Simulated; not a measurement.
# Sublimation growth of silicon carbide: vapour species, transport through an inert gas, growth rate and heat balance, step by step

A worked calculation. Computed by a small Python program that keeps every step. Command: `OMP_NUM_THREADS=1 python calculate.py 3120602 3120603 out.jsonl pvt walk`. One thread of a shared host (Intel(R) Xeon(R) Processor @ 2.30GHz), about 0.01 s of CPU time with the checks. Intermediate numbers are printed to about 6 digits and carried at full precision; extremes and crossings named in words are read from the listed rows.

One-dimensional transport from source to seed; both surfaces are in equilibrium with SiC and carbon. Silicon is in excess in the vapour, so the carbon flux sets the growth. Molar volume of SiC 12.47 cm^3/mol; masses 28.09, 68.18 and 52.11 g/mol for Si, Si2C and SiC2.

Inputs (values chosen for the exercise, of the order of those over SiC in contact with graphite): A(Si) = 12.81; B(Si) = 27460 K; A(Si2C) = 14.94; B(Si2C) = 34220 K; A(SiC2) = 15.05; B(SiC2) = 34130 K; seed temperature T = 2510 K; source less seed temperature = 30 K; gap L = 5.2 cm; inert gas pressure p = 4800 Pa; diffusivity at 273 K and 1e5 Pa = 0.14 cm^2/s; temperature exponent of D = 1.66; sticking coefficient alpha = 1; thermal conductivity of the crystal = 0.17 W/(cm K); heat released per mole of SiC = 552 kJ/mol; boule length = 1.7 cm.

Constants: k_B = 1.380649e-23 J/K; u = 1.6605390666e-27 kg; N_A = 6.02214076e+23 1/mol.

## Vapour at seed and source

log10(p_i/Pa) = A_i - B_i/T. Si/C = (p_Si + 2 p_Si2C + p_SiC2)/(p_Si2C + 2 p_SiC2); the carbon carried is p_Si2C + 2 p_SiC2.

pressures at the seed (Pa): Si 74.0902, Si2C 20.2551, SiC2 28.3394

pressures at the source (Pa): Si 99.7646, Si2C 29.3467, SiC2 41.0197

Si/C in the vapour at the seed = 1.85796

total at the source = 170.131 Pa

ratio of carbon carried, source over seed = 1.44782

Si is the main species at the seed.

## Transport and growth rate

D = D0 (T_m/273)^n (1e5/p) at the mean temperature T_m. Flux of species i: J_i = (p_source - p_seed)/(R_d + R_i), R_d = k_B T_m L/D, R_i = 2 sqrt(2 pi m_i k_B T_m)/alpha for the two surfaces. Growth rate = (J_Si2C + 2 J_SiC2) V_m/N_A. Excess silicon = (J_Si + 2 J_Si2C + J_SiC2)/(J_Si2C + 2 J_SiC2) - 1.

D = 117.115 cm^2/s

R_d/R_i for SiC2 = 562.160

fluxes (1/(cm^2 s)): Si 1.65651e+16, Si2C 5.86166e+15, SiC2 8.17748e+15

growth rate = 0.0165614 mm/h

excess silicon per SiC grown = 0.641381

time for the boule at this rate = 1026.49 h

Diffusion through the gas limits the rate. These fluxes carry 0.64 silicon atoms per SiC beyond what growth needs; they must escape or react with the walls, and the source is left rich in carbon.

## Self-heating of the growth face

The heat of growth q = rate x heat/V_m must flow back through the boule and raises its face by q h/k. With the back of the boule held at T, the face sits at T + x where x = q(T + x, dT - x) h/k; other heat flows are left out.

heat of growth at the first rate = 0.0203642 W/cm^2

rise of the face x = 0.202496 K

rate with self-heating = 0.0164682 mm/h

loss of rate = 0.562493 %

## Pressure as the throttle

The formulas are those given above.

Against the inert gas pressure:
```
p (Pa)   D (cm^2/s)  R_d/R_i for SiC2  rate (mm/h)
10      5.62150e+04       1.17117e+00  4.22556e+00
30      1.87383e+04       3.51350e+00  2.04970e+00
100     5.62150e+03       1.17117e+01  7.31595e-01
300     1.87383e+03       3.51350e+01  2.57854e-01
1000    5.62150e+02       1.17117e+02  7.89417e-02
3000    1.87383e+02       3.51350e+02  2.64689e-02
10000   5.62150e+01       1.17117e+03  7.95708e-03
30000   1.87383e+01       3.51350e+03  2.65393e-03
80000   7.02687e+00       9.36933e+03  9.95407e-04
```

The exponent d ln(rate)/d ln p is -0.66 between the first rows and -1.00 between the last; R_d equals R_i at p = 8.5 Pa. At 8e4 Pa the rate is 0.013 of that at 1000 Pa, which is why a high pressure can hold growth back during heat-up. Rows with p below a few times 170 Pa, the vapour pressure of the source, are outside the dilute model.

Checks made by the program: small-dT limit of the rate against the derivative of the pressures (relative difference 6e-06).
